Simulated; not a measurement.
# Inputs raised by 5 %, one at a time

Model: low-temperature mobility of a two-dimensional electron gas with static screening. Computed by a small Python program. Command: `OMP_NUM_THREADS=1 python calculate.py 3014235 3014236 out.jsonl twodeg sens`. One thread of a shared host (Intel(R) Xeon(R) Processor @ 2.30GHz), about 0.04 s of CPU time with the checks.

One subband is filled, the gas is degenerate and scatters at the Fermi circle; one permittivity serves on both sides of the interface. All formulas are in SI units, masses times m_0. Piezoelectric and polar phonons are left out, and n_s is taken as set by a gate, independent of N_i.

Inputs (values chosen for the exercise, modelled on a GaN heterojunction):
```
quantity,value,unit
in-plane mass m,0.2,m_0
mass across the layer m_z,0.193,m_0
permittivity eps,9.69,-
valley degeneracy g_v,1,-
sheet density n_s,5.4e+12,1/cm^2
depletion charge N_d,4.8e+10,1/cm^2
roughness height Delta,0.34,nm
correlation length Lambda,3.8,nm
remote charge density N_i,6.8e+10,1/cm^2
distance d of the charges from the interface,3.3,nm
density rho,6150,kg/m^3
sound velocity v_l,8050,m/s
deformation potential D_A,9.3,eV
temperature T,20,K
```

Wave function: ideal sheet. Roughness spectrum: Gaussian.

Constants: m_0 = 9.1093837015e-31 kg; e = 1.602176634e-19 C; eps_0 = 8.8541878128e-12 F/m; hbar = 1.054571817e-34 J s; k_B = 1.380649e-23 J/K.

Method:
- k_F = sqrt(2 pi n_s/g_v); E_F = hbar^2 k_F^2/(2 m); q_TF = g_v m e^2/(2 pi eps eps_0 hbar^2); Fang-Howard parameter b = [12 m_z e^2 (N_d + 11 n_s/32)/(eps eps_0 hbar^2)]^(1/3), mean depth 3/b; effective field F = e (N_d + n_s/2)/(eps eps_0).
- Form factors of a sheet of zero thickness: G(q) = 1, P(q) = exp(-q d). Dielectric function eps(q) = 1 + q_TF G(q)/q, with q = 2 k_F sin(theta/2).
- Roughness: <|U|^2> = (e F)^2 S(q), S = pi Delta^2 Lambda^2 exp(-q^2 Lambda^2/4).
- 1/tau_t = (m/(pi hbar^3)) int_0^pi (1 - cos theta) <|U|^2>/eps(q)^2 dtheta; the quantum rate 1/tau_q drops the factor (1 - cos theta); 200 Gauss-Legendre points in s with theta = pi s^2, s from 0 to 1; mu = e tau_t/m.
- Remote charges: <|U|^2> = N_i [e^2 P(q)/(2 eps eps_0 q)]^2.
- Unscreened deformation potential in equipartition: 1/tau = m D_A^2 k_B T I/(rho v_l^2 hbar^3), I = int |psi|^4 dz = 3 b/16 for the Fang-Howard function (used for both wave-function options); mu = e tau/m. Bloch-Grueneisen temperature T_BG = 2 hbar v_l k_F/k_B.
- At the Fermi circle the rates add, so 1/mu is the sum; sheet resistance 1/(n_s e mu); mean free path hbar k_F mu/e; the quantum time adds the rates 1/tau_q, with the isotropic acoustic rate e/(m mu).

Runs:
```
input moved,from,to,mobility mu (cm^2/(V s)),roughness mobility (cm^2/(V s)),Dingle ratio tau_t/tau_q,sheet resistance (ohm)
base run,-,-,11310,12199,2.100,102.2
in-plane mass m (m_0),0.2,0.21,10768,11647,2.072,107.3
permittivity eps,9.69,10.1745,11834,12790,2.124,97.7
depletion charge N_d (1/cm^2),4.8e+10,5.04e+10,11292,12177,2.099,102.4
roughness height Delta (nm),0.34,0.357,10329,11065,2.079,111.9
remote charge density N_i (1/cm^2),6.8e+10,7.14e+10,11302,12199,2.114,102.3
distance d of the charges from the interface (nm),3.3,3.465,11329,12199,2.091,102.0
temperature T (K),20,21,11277,12199,2.097,102.5
```

Exponents ln(y'/y) / ln(x'/x):
```
input,mobility mu,roughness mobility,Dingle ratio tau_t/tau_q,sheet resistance
in-plane mass m,-1.007,-0.948,-0.277,1.007
permittivity eps,0.928,0.970,0.230,-0.928
depletion charge N_d,-0.034,-0.036,-0.004,0.034
roughness height Delta,-1.861,-2.000,-0.200,1.861
remote charge density N_i,-0.014,0.000,0.137,0.014
distance d of the charges from the interface,0.033,0.000,-0.082,-0.033
temperature T,-0.061,0.000,-0.032,0.061
```

To which inputs is each result most sensitive?

Among the inputs moved here: mobility mu answers most in size to roughness height Delta (exponent -1.861), next to in-plane mass m (-1.007). Roughness mobility answers most in size to roughness height Delta (exponent -2.000), next to permittivity eps (+0.970); its exponent is below 0.0005 for remote charge density N_i, distance d of the charges from the interface, temperature T. Its exponent -2.000 in roughness height Delta: the matrix element is e F Delta. Dingle ratio tau_t/tau_q answers most in size to in-plane mass m (exponent -0.277), next to permittivity eps (+0.230). Sheet resistance answers most in size to roughness height Delta (exponent +1.861), next to in-plane mass m (+1.007).

Caution (all rows): T is below the Bloch-Grueneisen temperature T_BG, so equipartition fails: the acoustic mobility is only a lower bound and the acoustic share of 1/mu is overstated.
